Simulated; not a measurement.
# From growth rate back to source less seed temperature

Model: sublimation growth of silicon carbide: vapour species, transport through an inert gas, growth rate and heat balance. Computed by a small Python program. Command: `OMP_NUM_THREADS=1 python calculate.py 3120517 3120518 out.jsonl pvt inv`. One thread of a shared host (Intel(R) Xeon(R) Processor @ 2.30GHz), about 0.01 s of CPU time with the checks.

One-dimensional transport from source to seed; both surfaces are in equilibrium with SiC and carbon. Silicon is in excess in the vapour, so the carbon flux sets the growth. Molar volume of SiC 12.47 cm^3/mol; masses 28.09, 68.18 and 52.11 g/mol for Si, Si2C and SiC2.

Inputs (values chosen for the exercise, of the order of those over SiC in contact with graphite):

| quantity | value | unit |
|---|---|---|
| A(Si) | 12.82 | - |
| B(Si) | 27480 | K |
| A(Si2C) | 14.95 | - |
| B(Si2C) | 34110 | K |
| A(SiC2) | 15.07 | - |
| B(SiC2) | 34020 | K |
| seed temperature T | 2430 | K |
| gap L | 5.3 | cm |
| inert gas pressure p | 18000 | Pa |
| diffusivity at 273 K and 1e5 Pa | 0.13 | cm^2/s |
| temperature exponent of D | 1.79 | - |
| sticking coefficient alpha | 1 | - |
| boule length | 0.89 | cm |

Constants: k_B = 1.380649e-23 J/K; u = 1.6605390666e-27 kg; N_A = 6.02214076e+23 1/mol.

Method:
- log10(p_i/Pa) = A_i - B_i/T.
- D = D0 (T_m/273)^n (1e5/p) at the mean temperature T_m. Flux of species i: J_i = (p_source - p_seed)/(R_d + R_i), R_d = k_B T_m L/D, R_i = 2 sqrt(2 pi m_i k_B T_m)/alpha for the two surfaces. Growth rate = (J_Si2C + 2 J_SiC2) V_m/N_A.
- Excess silicon = (J_Si + 2 J_Si2C + J_SiC2)/(J_Si2C + 2 J_SiC2) - 1.

Question. A run gave the result below. Find the source less seed temperature, known to lie between 73 and 150 K.

growth rate = 0.01039416 mm/h

Answer.

Each step takes the trial c = (a f_b - b f_a)/(f_b - f_a), f being the result less the target and a, b, c the logarithms of the listed values; c replaces end b, the old b replaces a if the sign of f changed, and otherwise f_a is halved.

Scan of the range:

| source less seed temperature (K) | growth rate (mm/h) |
|---|---|
| 73.0 | 0.0075858 |
| 82.3 | 0.0091287 |
| 92.8 | 0.0110875 |
| 105.0 | 0.0136882 |
| 118.0 | 0.0168964 |
| 133.0 | 0.0212450 |
| 150.0 | 0.0271557 |

False position (Illinois rule, in the logarithm of the input) inside the bracket:

| step | end a | end b | trial | growth rate (mm/h) |
|---|---|---|---|---|
| 1 | 82.3000 | 92.8000 | 88.9383 | 0.0103388 |
| 2 | 92.8000 | 88.9383 | 89.2183 | 0.0103919 |
| 3 | 92.8000 | 89.2183 | 89.2407 | 0.0103962 |
| 4 | 89.2183 | 89.2407 | 89.2300 | 0.0103942 |
| 5 | 89.2407 | 89.2300 | 89.2300 | 0.0103942 |

Growth rate rises at every point of a 13-point scan of the range (every second point is shown), so one value fits; it is bracketed by 82.3 and 92.8. Answer: source less seed temperature = 89.23 K.
